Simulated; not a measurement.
Worked calculation: dopants and charged point defects at anneal temperature: Fermi-level effect, clustering and pairing. Computed by a small Python program that keeps every step. Command: `OMP_NUM_THREADS=1 python calculate.py 3005205 3005206 out.jsonl pairing walk`. One thread of a shared host (Intel(R) Xeon(R) Processor @ 2.30GHz), about 0.02 s of CPU time with the checks. Intermediate numbers are printed to about 6 digits and carried at full precision; extremes and crossings named in words are read from the listed rows.

Boltzmann statistics and full ionisation of active dopants. Energies are counted from the valence band; the defect (a vacancy or self-interstitial) has five charge states, with all degeneracy factors one.

Inputs (values chosen for the exercise, with bands modelled on InP): gap at 0 K E_g0 = 1.43 eV; Varshni alpha = 0.000373 eV/K; Varshni beta = 157 K; electron mass m_e = 0.0792 m_0; valleys M_c = 1; hole mass m_h = 0.605 m_0; anneal temperature T = 1090 K; total dopant density N = 1.9e+20 cm^-3; formation enthalpy of the neutral defect H_f = 2.79 eV; formation entropy S_f = 3.7 k_B; site density N_s = 4e+22 cm^-3; intrinsic dopant diffusivity D_i = 5.1e-16 cm^2/s; anneal time t = 2 s; dopant atoms per cluster k = 4; cluster binding energy E_b = 2.83 eV.

Dopant: acceptor. Second part: clustering of the dopant.

defect levels as fractions of E_g(T): (2+/+), (+/0), (0/-), (-/2-): [0.12, 0.3, 0.38, 0.69]

Constants: m_0 = 9.1093837015e-31 kg; k_B = 1.380649e-23 J/K; h = 6.62607015e-34 J s; k_B = 8.617333262e-05 eV/K.

## The host at the anneal temperature

E_g = E_g0 - alpha T^2/(T + beta). N_c = 2 M_c (2 pi m_e k_B T/h^2)^(3/2) and N_v = 2 (2 pi m_h k_B T/h^2)^(3/2), masses in units of m_0. n_i = sqrt(N_c N_v) exp(-E_g/2 k_B T); E_i = E_g/2 + (k_B T/2) ln(N_v/N_c).

E_g = 1.07462 eV

k_B T = 0.0939289 eV

n_i = 5.83528e+16 cm^-3

E_i = 0.680545 eV

effective density of states N_b of the majority band = 8.17830e+19 cm^-3

## Active and clustered dopant

p = A/2 + sqrt(A^2/4 + n_i^2) for an active density A. k ionised dopants and k carriers form one neutral cluster: C = N_s (A/N_s)^k (p/N_b)^k exp(E_b/k_B T), N_b the effective density of states of the majority band, and N = A + k C (60 bisections in ln A between ln N - 90 and ln N).

active density A = 1.78126e+19 cm^-3

clusters C = 4.30468e+19 cm^-3

active share = 0.0937507

91 % of the dopant is lost to clusters.

## Carrier density and Fermi level

chi = n/n_i (for acceptors n_i/p); E_F = E_i + k_B T ln chi; field enhancement h = 1 + A/sqrt(A^2 + 4 n_i^2).

p = 1.78128e+19 cm^-3

chi = 0.00327589

E_F = 0.143162 eV

field enhancement h = 1.99998

The doping is 305 n_i: extrinsic conditions.

## Charged defects

C_0 = N_s exp(S_f/k_B) exp(-H_f/k_B T). Ratios to the neutral state at E_F = E_i: r_+ = exp((E(+/0) - E_i)/k_B T), r_2+ = r_+ exp((E(2+/+) - E_i)/k_B T), r_- = exp((E_i - E(0/-))/k_B T), r_2- = r_- exp((E_i - E(-/2-))/k_B T); at other E_F state q scales as chi^(-q). The enhancement is sum r_q chi^(-q)/sum r_q. The charge on the defects is left out of neutrality.

neutral defects C_0 = 2.03689e+11 cm^-3

Charge states:
```
state      ratio r  intrinsic (cm^-3)  doped (cm^-3)
2+     6.21775e-05        1.26649e+07    1.18017e+12
+      2.20798e-02        4.49741e+09    1.37288e+12
0      1.00000e+00        2.03689e+11    2.03689e+11
-      1.81347e+01        3.69384e+12    1.21006e+10
2-     9.47849e+00        1.93066e+12    2.07188e+07
```

all defects, doped = 2.76886e+12 cm^-3

enhancement over intrinsic = 0.474713

mean charge = 1.34390 e

Doping leaves the neutral state alone and scales the total by 0.475; the most common state is + (in intrinsic material -).

## Dopant diffusivity

If every charge state of the defect carries the dopant equally well, D = D_i x enhancement x h x (active share A/N, a rough stand-in that overstates the dA/dN which immobile clusters call for), D_i being an input held fixed when T or H_f is moved; diffusion length 2 sqrt(D t).

effective diffusivity D = 4.53943e-17 cm^2/s

D/D_i = 0.0890084

diffusion length = 0.190566 nm

## Against doping

chi = n/n_i; h = 1 + A/sqrt(A^2 + 4 n_i^2); the dopant diffusivity over its intrinsic value is D/D_i = enhancement x h x A/N, if every charge state carries the dopant equally well.

Trend at the anneal temperature:
```
N (cm^-3)  active A (cm^-3)          chi  defect enhancement  mean charge     D/D_i
1.80e+15        1.80000e+15  9.84696e-01            0.980265     -1.29018  0.995383
8.10e+15        8.10000e+15  9.33000e-01            0.914756     -1.27500  0.978093
3.80e+16        3.80000e+16  7.26069e-01            0.670305     -1.20504  0.877836
1.80e+17        1.80000e+17  2.95814e-01            0.253857     -0.95571  0.466861
8.20e+17        8.20000e+17  7.08052e-02            0.092745     -0.39251  0.184565
3.80e+18        3.79926e+18  1.53554e-02            0.104148      0.56412  0.208207
1.80e+19        1.17647e+19  4.95985e-03            0.281799      1.16692  0.368356
8.20e+19        1.58063e+19  3.69170e-03            0.405453      1.29525  0.156308
3.80e+20        1.95360e+19  2.98691e-03            0.538347      1.38018  0.055353
```

Well below n_i = 5.84e16 cm^-3 chi and the enhancement are near 1. At any doping d ln(enhancement)/d ln chi equals minus the mean charge, which goes from -1.29 to +1.38 over the rows. The defect density first falls, because doping removes the states with the sign of the ionised dopant before it feeds the opposite ones. Clustering bends A over: its exponent in N falls to 0.14, towards 1/(2k) = 0.125.

## Activation against anneal temperature

The formulas are those given above.

Equilibrium activation:
```
T (K)  n_i (cm^-3)  active A (cm^-3)  clusters C (cm^-3)  active share
650    1.33944e+14       9.55498e+17         4.72611e+19      0.005029
760    1.13004e+15       2.67697e+18         4.68308e+19      0.014089
870    5.72630e+15       5.85250e+18         4.60369e+19      0.030803
980    2.06177e+16       1.08305e+19         4.47924e+19      0.057003
1090   5.83528e+16       1.78126e+19         4.30468e+19      0.093751
1200   1.38461e+17       2.68561e+19         4.07860e+19      0.141348
1310   2.87585e+17       3.78926e+19         3.80269e+19      0.199435
```

The active share goes from 0.00503 at 650 K to 0.199 at 1310 K, so a layer activated by a hot, short anneal is metastable and deactivates in later, cooler steps if the dopant can move. Over the first three rows, where most dopant is clustered, a fit of ln A rises with slope 0.401 eV against -1/k_B T, near E_b/(2k) = 0.354 eV plus 0.75 k_B T.

Checks made by the program: conservation of the dopant (relative difference below 1e-10); ratios against Boltzmann factors of formation energies at E_F (relative difference below 1e-10).
